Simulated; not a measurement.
Changing the gradient in the melt G_L: crystal pulling from the melt: segregation, interface stability, heat balance and point-defect regime. Computed by a small Python program. Command: `OMP_NUM_THREADS=1 python calculate.py 3030768 3030769 out.jsonl pull sweep`. One thread of a shared host (Intel(R) Xeon(R) Processor @ 2.30GHz), about 0.03 s of CPU time with the checks.

A dilute solute; steady pulling with a flat interface unless it is found unstable.

Inputs (values chosen for the exercise, modelled on arsenic in silicon):
```
quantity,value,unit
equilibrium coefficient k0,0.31,-
initial melt concentration C0,1.1e+20,1/cm^3
diffusivity in the melt D,0.0001,cm^2/s
kinematic viscosity nu,0.004,cm^2/s
crystal rotation,15,rpm
pull rate V,1.7,mm/min
solid conductivity k_S,23.9,W/(m K)
melt conductivity k_L,59.3,W/(m K)
latent heat per volume L,4240,J/cm^3
melting point T_m,1685,K
interface energy gamma,0.41,J/m^2
frozen fraction g,0.11,-
critical ratio xi_c,0.13,mm^2/(min K)
evaporation number beta,0.9,-
```

Loss from the melt surface: evaporation.

Constants: k_B = 1.380649e-23 J/K.

Method:
- delta = 1.61 D^(1/3) nu^(1/6) omega^(-1/2), omega = 2 pi rpm/60; k_eff = k0/[k0 + (1 - k0) exp(-V delta/D)] (Burton, Prim and Slichter); the melt at the interface is enriched by k_eff/k0.
- Axial profile: C_s = k_eff C0 (1 - g)^(k_eff - 1 + beta), where beta, the evaporation velocity times the free melt area over the volume growth rate, is taken constant; bulk melt C_L = C_s/k_eff. Usable fraction: the g at which C_s has changed by 30 % from its first value (0.99 at most).
- k_S G_S = k_L G_L + L V; the largest rate for this G_S, with G_L = 0, is k_S G_S/L. Voronkov: the crystal grows vacancy-rich if V/G_S > xi_c and interstitial-rich if below; at fixed G_L the neutral rate solves V = xi_c G_S(V).
- Liquidus slope per concentration (van 't Hoff): |m| = k_B T_m^2 (1 - k0)/L. Solute gradient at the interface: G_C = (V/D) C_s (1 - k0)/k0. Constitutional supercooling sets in when |m| G_C > G_L. Critical C_s from the equality.
- Mullins-Sekerka for a thick solute layer: a ripple of wave number w grows if S(w) = -Gam w^2 - G* + |m| G_C (w* - V/D)/(w* - (1 - k0) V/D) > 0, Gam = gamma T_m/L, G* = (k_S G_S + k_L G_L)/(k_S + k_L), w* = V/(2D) + sqrt((V/(2D))^2 + w^2).
- The critical C_s is that at which the maximum of S over w is zero.

One run for each value:
```
gradient in the melt G_L (K/cm),V/G_S (mm^2/(min K)),critical C_s (1/cm^3),"critical C_s, Mullins-Sekerka (1/cm^3)",neutral pull rate (mm/min),wavelength at onset (micrometre)
2.0,0.30782,4.9714e+18,4.6624e+19,0.1048,359.73
3.1,0.29332,7.7057e+18,5.0731e+19,0.1624,349.89
4.7,0.27452,1.1683e+19,5.6695e+19,0.2463,337.34
7.2,0.24953,1.7897e+19,6.5992e+19,0.3772,320.91
11.0,0.21919,2.7343e+19,8.0083e+19,0.5763,301.11
26.0,0.14812,6.4628e+19,1.3540e+20,1.3623,253.29
40.0,0.11370,9.9428e+19,1.8676e+20,2.0958,227.81
```

Give the missing row, gradient in the melt G_L (K/cm) = 17.0.

Computed row; columns: (1) gradient in the melt G_L (K/cm); (2) V/G_S (mm^2/(min K)); (3) critical C_s (1/cm^3); (4) critical C_s, Mullins-Sekerka (1/cm^3); (5) neutral pull rate (mm/min); (6) wavelength at onset (micrometre):
```
(1)       (2)         (3)         (4)     (5)     (6)
17.0  0.18389  4.2257e+19  1.0226e+20  0.8907  277.83
```

Interpolating between the two neighbouring rows (the first column on a logarithmic scale, the others too where they are positive) misses most in V/G_S (mm^2/(min K)), by 2.3 %. Over the rows, V/G_S (mm^2/(min K)) falls from 0.308 to 0.114 (exponent d ln y / d ln x -0.11 between the first rows and -0.61 between the last); critical C_s (1/cm^3) rises from 4.97e18 to 9.94e19 (exponent d ln y / d ln x about 1.0 throughout); critical C_s, Mullins-Sekerka (1/cm^3) rises from 4.66e19 to 1.87e20 (exponent d ln y / d ln x 0.19 between the first rows and 0.75 between the last). The exponent of critical C_s stays at 1: the criterion compares with G_L.

Caution (rows 2.00, 3.10, 4.70, 7.20, 11.0, 17.0, 26.0): the onset wavelength exceeds the stirred boundary layer, so flow cuts off the solute field assumed in this theory.
